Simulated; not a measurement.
Worked calculation: low-temperature mobility of a two-dimensional electron gas with static screening. Computed by a small Python program that keeps every step. Command: `OMP_NUM_THREADS=1 python calculate.py 3017468 3017469 out.jsonl twodeg walk`. One thread of a shared host (Intel(R) Xeon(R) Processor @ 2.30GHz), about 0.01 s of CPU time with the checks. Intermediate numbers are printed to about 5 digits and carried at full precision; extremes and crossings named in words are read from the listed rows.

One subband is filled, the gas is degenerate and scatters at the Fermi circle; one permittivity serves on both sides of the interface. All formulas are in SI units, masses times m_0. Piezoelectric and polar phonons are left out, and n_s is taken as set by a gate, independent of N_i.

Inputs (values chosen for the exercise, modelled on a GaAs heterojunction):
```
quantity,value,unit
in-plane mass m,0.0651,m_0
mass across the layer m_z,0.0693,m_0
permittivity eps,12.8,-
valley degeneracy g_v,1,-
sheet density n_s,6.5e+12,1/cm^2
depletion charge N_d,6.7e+10,1/cm^2
roughness height Delta,0.8,nm
correlation length Lambda,11,nm
remote charge density N_i,7.3e+11,1/cm^2
distance d of the charges from the interface,3,nm
density rho,5320,kg/m^3
sound velocity v_l,5370,m/s
deformation potential D_A,12,eV
temperature T,60,K
```

Wave function: Fang-Howard. Roughness spectrum: exponential.

Constants: m_0 = 9.1093837015e-31 kg; e = 1.602176634e-19 C; eps_0 = 8.8541878128e-12 F/m; hbar = 1.054571817e-34 J s; k_B = 1.380649e-23 J/K.

## Fermi circle, screening and layer thickness

k_F = sqrt(2 pi n_s/g_v); E_F = hbar^2 k_F^2/(2 m); q_TF = g_v m e^2/(2 pi eps eps_0 hbar^2); Fang-Howard parameter b = [12 m_z e^2 (N_d + 11 n_s/32)/(eps eps_0 hbar^2)]^(1/3), mean depth 3/b; effective field F = e (N_d + n_s/2)/(eps eps_0).

k_F = 0.63907 1/nm

E_F = 239.02 meV

q_TF = 0.19222 1/nm

b = 0.70811 1/nm

mean depth = 4.2366 nm

effective field F = 0.46892 MV/cm

q_TF/(2 k_F) = 0.15: screening is weak for back-scattering. Caution: E_F exceeds 100 meV in a band of small mass, where non-parabolicity and upper valleys, left out here, matter. Caution: E_F exceeds 1.1 (hbar^2 e^2 F^2/2 m_z)^(1/3), of the order of the first subband spacing (1.75 times that in a triangular well, less with self-consistent band bending), so a second subband may fill.

## The integrands at a few angles

Form factors with u = q/b: screening G(q) = [1 + 9u/8 + 3u^2/8]/(1 + u)^3, remote charge P(q) = exp(-q d)/(1 + u)^3. Dielectric function eps(q) = 1 + q_TF G(q)/q, with q = 2 k_F sin(theta/2). Roughness: <|U|^2> = (e F)^2 S(q), S = pi Delta^2 Lambda^2/(1 + q^2 Lambda^2/2)^(3/2). Remote charges: <|U|^2> = N_i [e^2 P(q)/(2 eps eps_0 q)]^2. The last two columns are (m/(pi hbar^3)) <|U|^2>/eps(q)^2.

Integrands (1e9/(s rad)):
```
theta (degrees),q (1/nm),G,eps(q),roughness,remote charges
5,0.0558,0.86905,3.9963,10687,1.3788e+04
15,0.1668,0.68165,1.7854,15769,1.7542e+03
30,0.3308,0.50896,1.2957,6257,1.1298e+02
60,0.6391,0.33702,1.1014,1398,1.3865e+00
90,0.9038,0.25831,1.0549,555,5.2609e-02
135,1.1808,0.20644,1.0336,262,2.3510e-03
180,1.2781,0.19268,1.0290,209,8.3560e-04
```

## Interface roughness

1/tau_t = (m/(pi hbar^3)) int_0^pi (1 - cos theta) <|U|^2>/eps(q)^2 dtheta; the quantum rate 1/tau_q drops the factor (1 - cos theta); 200 Gauss-Legendre points in s with theta = pi s^2, s from 0 to 1; mu = e tau_t/m.

tau_t, roughness = 0.58732 ps

tau_q, roughness = 0.11812 ps

roughness mobility = 15868 cm^2/(V s)

tau_t/tau_q, roughness = 4.9721

k_F Lambda = 7.03: long-wavelength roughness scatters mostly forward.

## Remote charges

The formulas are those given above.

tau_t, charges = 39.548 ps

tau_q, charges = 0.29959 ps

remote-charge mobility = 1.0685e+06 cm^2/(V s)

tau_t/tau_q, charges = 132.01

With D = d + 3/b = 7.24 nm, k_F D = 4.62 and q_TF D = 1.39. When both are large, only small angles survive the factor exp(-2 q D) and tau_t/tau_q tends to (2 k_F D)^2, here 85.6; weak screening sharpens the forward peak, so the ratio is larger.

## Acoustic phonons

Unscreened deformation potential in equipartition: 1/tau = m D_A^2 k_B T I/(rho v_l^2 hbar^3), I = int |psi|^4 dz = 3 b/16 for the Fang-Howard function (used for both wave-function options); mu = e tau/m. Bloch-Grueneisen temperature T_BG = 2 hbar v_l k_F/k_B.

acoustic mobility = 2.0162e+05 cm^2/(V s)

T_BG = 52.426 K

Caution: T is not well above T_BG, where phonon scattering freezes out faster than equipartition says; the acoustic mobility is a lower bound.

## All together

At the Fermi circle the rates add, so 1/mu is the sum; sheet resistance 1/(n_s e mu); mean free path hbar k_F mu/e; the quantum time adds the rates 1/tau_q, with the isotropic acoustic rate e/(m mu).

Mobilities:
```
process,mu (cm^2/(V s)),share of 1/mu (%)
roughness,15868,91.445
remote charges,1.0685e+06,1.3580
acoustic phonons,2.0162e+05,7.1967
```

mobility mu = 14510 cm^2/(V s)

sheet resistance = 66.176 ohm

mean free path = 610.36 nm

Dingle ratio tau_t/tau_q = 6.4114

The largest single share of 1/mu (91 %) belongs to roughness: the field presses the gas against the interface, and the rate goes as F^2. The Dingle ratio of 6.41 marks small-angle scattering by a smooth potential.

Checks made by the program: angular integral against adaptive quadrature (relative difference below 1e-10).
